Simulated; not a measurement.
# Thermodynamics of metal silicides: hull, first phase, silicon consumed, nucleation and stability against SiO2, step by step

A worked calculation. Computed by a small Python program that keeps every step. Command: `OMP_NUM_THREADS=1 python calculate.py 3007580 3007581 out.jsonl silphase walk`. One thread of a shared host (Intel(R) Xeon(R) Processor @ 2.30GHz), about 0.01 s of CPU time with the checks. Intermediate numbers are printed to about 7 digits and carried at full precision; extremes and crossings named in words are read from the listed rows.

Entropies of formation of the solids are neglected, so heats stand for free energies. Si fractions: M2Si 0.3333, MSi 0.5000, MSi2 0.6667.

Inputs (values chosen for the exercise, of the order of those of cobalt silicides for heats and volumes only): heat of formation of M2Si = -38.6 kJ/mol atoms; heat of formation of MSi = -46.6 kJ/mol atoms; heat of formation of MSi2 = -32 kJ/mol atoms; molar volume of M = 6.67 cm^3/mol; molar volume of Si = 12.06 cm^3/mol; Si fraction x_e at the lowest liquidus = 0.44; metal thickness t = 31 nm; silicon available t_Si = 83 nm; change of interface energy gamma = 0.21 J/m^2; temperature T = 625 K; dG of SiO2 at 900 K per mole of O2 = -750 kJ/mol; dG of the oxide of M at 900 K per mole of O2 = -349 kJ/mol.

Phases: M2Si, MSi, MSi2.

volumes of the three phases per mole of M (cm^3/mol): [9.98, 13.1, 23.6]

resistivities of the three phases (microohm cm): [47, 26, 39]

Constants: e = 1.602176634e-19 C; k_B = 8.617333262e-05 eV/K.

## Which phases are stable

A phase is stable if it lies below every straight line between a phase on its left and one on its right (M and Si at zero). Distance = its heat less the lowest such line, negative for a stable phase.

distance to the lowest tie line (kJ/mol atoms): M2Si -7.53333, MSi -11.30000, MSi2 -0.93333

All three are stable.

## First phase

Effective heat of formation: at the interface the mixture has the Si fraction x_e; the limiting element scales the heat, H_eff = H x_e/x if x_e < x, H (1 - x_e)/(1 - x) otherwise. The rule names the most negative as the first phase; its restriction to congruently melting phases is left out here.

H_eff (kJ/mol atoms): M2Si -32.424, MSi -41.008, MSi2 -21.120

most negative H_eff = -41.008 kJ/mol atoms

The rule picks MSi, ahead of M2Si by 8.6 kJ/mol. The rule is empirical and ignores nucleation barriers.

## Thickness, silicon consumed, volume change, sheet resistance

Per phase M_a Si_b, for ample silicon (not limited to t_Si): silicide thickness = t V/V_M; silicon consumed = t (b/a) V_Si/V_M; net volume change = V/(V_M + (b/a) V_Si) - 1; the top surface lies (silicide thickness - silicon consumed) above the old interface; sheet resistance = resistivity/thickness.

Films:
```
phase  thickness (nm)  Si consumed (nm)  volume change (%)  top above old interface (nm)  sheet resistance (ohm)
M2Si          46.3838           28.0255          -21.41732                      18.35832                10.13285
MSi           60.8846           56.0510          -30.05873                       4.83358                 4.27038
MSi2         109.6852          112.1019          -23.35174                      -2.41679                 3.55563
```

silicon consumed by MSi = 56.05097 nm

sheet resistance of MSi = 4.270377 ohm

For a given sheet resistance the silicon consumed goes as resistivity x (b/a)/V: M2Si 2.35, MSi 1.98, MSi2 3.31. It is least for MSi, which matters on shallow junctions and thin silicon. All three reactions shrink the total volume.

## End state on a thin silicon layer

Overall Si fraction x0 = (t_Si/V_Si)/(t_Si/V_Si + t/V_M). In equilibrium the two stable phases that bracket x0 share the atoms by the lever rule.

overall Si fraction x0 = 0.5969034

End state: MSi + MSi2

share of atoms in the Si-richer phase = 0.5814204

## Nucleation of MSi2 from MSi and Si

Where free silicon remains, MSi + Si -> MSi2 gains dH = 3 H(MSi2) - 2 H(MSi) per mole of M; per volume dG = |dH|/V(MSi2); r* = 2 gamma/dG, W* = 16 pi gamma^3/(3 dG^2). For comparison the same with MSi forming from the elements, 2 |H(MSi)|/V(MSi).

dH of the reaction = -2.8 kJ/mol M

driving force = 0.1186441 kJ/cm^3

critical radius = 3.54 nm

barrier W* = 68.80247 eV

W*/(k_B T) = 1277.471

barrier for MSi from the elements = 0.01913405 eV

The barrier is 3600 times that of MSi from the elements, since little energy is left to gain: homogeneous nucleation is out of reach, and only sites that cut the interface energy (grain boundaries, triple junctions) can start it.

## Metal on SiO2

Per mole of O2: M + SiO2 -> oxide of M + (1/b) M_a Si_b has dG = G(oxide of M) - G(SiO2) + ((a + b)/b) H for each silicide; without silicide the last term is absent.

dG without silicide = 401 kJ/mol O2

dG with silicide (kJ/mol O2): M2Si 285.2, MSi 307.8, MSi2 353.0

lowest dG = 285.2 kJ/mol O2

The metal is stable on SiO2 (a tie line joins them), which helps in self-aligned silicide steps; adhesion to the oxide is then often poor.

## First phase against the interface composition

The formulas are those given above.

H_eff (kJ/mol atoms):
```
x_e      M2Si      MSi    MSi2  first phase
0.10  -11.580   -9.320   -4.80         M2Si
0.20  -23.160  -18.640   -9.60         M2Si
0.30  -34.740  -27.960  -14.40         M2Si
0.36  -37.056  -33.552  -17.28         M2Si
0.42  -33.582  -39.144  -20.16          MSi
0.48  -30.108  -44.736  -23.04          MSi
0.54  -26.634  -42.872  -25.92          MSi
0.60  -23.160  -37.280  -28.80          MSi
0.66  -19.686  -31.688  -31.68          MSi
0.75  -14.475  -23.300  -24.00         MSi2
```

Each phase is a triangle with its apex at its own composition. In order of x_e the first phase is M2Si, then MSi, then MSi2. On either side of all three the ranking is that of H/x (Si-poor) or H/(1 - x) (Si-rich).

Checks made by the program: conservation of silicon atoms (relative difference below 1e-10).
